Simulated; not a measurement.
Self-consistent Fermi level with native defects, at growth and after a quench. Which input was changed? Computed by a small Python program. Command: `OMP_NUM_THREADS=1 python calculate.py 3021341 3021342 out.jsonl scfermi which`. One thread of a shared host (Intel(R) Xeon(R) Processor @ 2.30GHz), about 0.5 s of CPU time with the checks.

Energies are counted from the top of the valence band (VBM); when the gap shrinks with temperature the conduction band moves and the levels stay. The added dopant is taken as fully ionised. D and A draw on one reservoir with opposite signs, as the two vacancies of a compound do.

Inputs (values chosen for the exercise, with bands modelled on InP): gap E_g at 300 K = 1.38 eV; slope -dE_g/dT above 300 K = 0.00033 eV/K; electron mass m_e = 0.0763 m_0; valleys M_c = 1; hole mass m_h = 0.615 m_0; E_f of the neutral native donor D = 1.688 eV; E_f of the neutral native acceptor A = 2.48 eV; shift s of the chemical potential = 0.16 eV; site density N_s = 3.2e+22 cm^-3; dopant density N_X = 1.5e+19 cm^-3; growth temperature T_g = 1020 K; temperature of use T = 200 K.

Added shallow dopant: donor.

levels of D above the VBM, most positive state first (eV): [0.939]

levels of A above the VBM, (0/-1) first (eV): [0.375, 0.58, 0.588]

Constants: m_0 = 9.1093837015e-31 kg; k_B = 1.380649e-23 J/K; h = 6.62607015e-34 J s; k_B = 8.617333262e-05 eV/K.

Method:
- E_f(D, 0) = input + s and E_f(A, 0) = input - s; E_f(q, E_F = 0) follows from the levels, eps(q/q-1) = E_f(q - 1) - E_f(q) at E_F = 0.
- E_g(T) = E_g - slope x max(0, T - 300 K).
- N_c = 2 M_c (2 pi m_e k_B T/h^2)^(3/2) and N_v = 2 (2 pi m_h k_B T/h^2)^(3/2), masses in units of m_0.
- At growth T = T_g.
- n = N_c F_1/2((E_F - E_g)/k_B T), p = N_v F_1/2(-E_F/k_B T).
- F_1/2(eta) = (2/sqrt(pi)) int_0^infinity sqrt(x)/(1 + exp(x - eta)) dx, by the trapezoid rule in t = sqrt(x) with step 0.02 up to t = 12 (for eta < -12 by exp(eta) - exp(2 eta)/2^(3/2)).
- In equilibrium c_q = N_s exp(-(E_f(q, 0) + q E_F)/k_B T).
- Net charge = p - n + sum q c_q + N_X; the log ratio is ln(positive charge/negative charge).
- E_F is the root of the log ratio, by 50 bisections between -0.5 eV and E_g + 0.5 eV.
- After a quench the totals of D and A stay as grown, and each is shared among its charge states with weights exp(-(E_f(q, 0) + q E_F)/k_B T).

Problem. One of these inputs alone was changed, within the range given: growth temperature T_g (510 to 2040); site density N_s (1.6e+22 to 6.4e+22); temperature of use T (150 to 400); hole mass m_h (0.3075 to 1.23). Which one, and to what value?

Results:
```
run     total D (cm^-3)  n after the quench (cm^-3)  total A (cm^-3)
before     3.216835e+13                8.036933e+17     4.732102e+18
after      2.750604e+13                8.423160e+17     4.719228e+18
```

Solution.

Each candidate set to reproduce total D, and what it then gives:
```
candidate                       range searched  value needed  n after the quench (cm^-3)  total A (cm^-3)
growth temperature T_g (K)         510 to 2040          1013                  7.8543e+17       4.7382e+18
site density N_s (cm^-3)    1.6e+22 to 6.4e+22      2.770e22                  8.4232e+17       4.7192e+18
temperature of use T (K)            150 to 400     no effect                           -                -
hole mass m_h (m_0)             0.3075 to 1.23  out of reach                           -                -
```

Only site density N_s fits every result: it went from 3.2e+22 to 2.77e22 cm^-3. The next best candidate, growth temperature T_g, misses one result by 6.8 %.
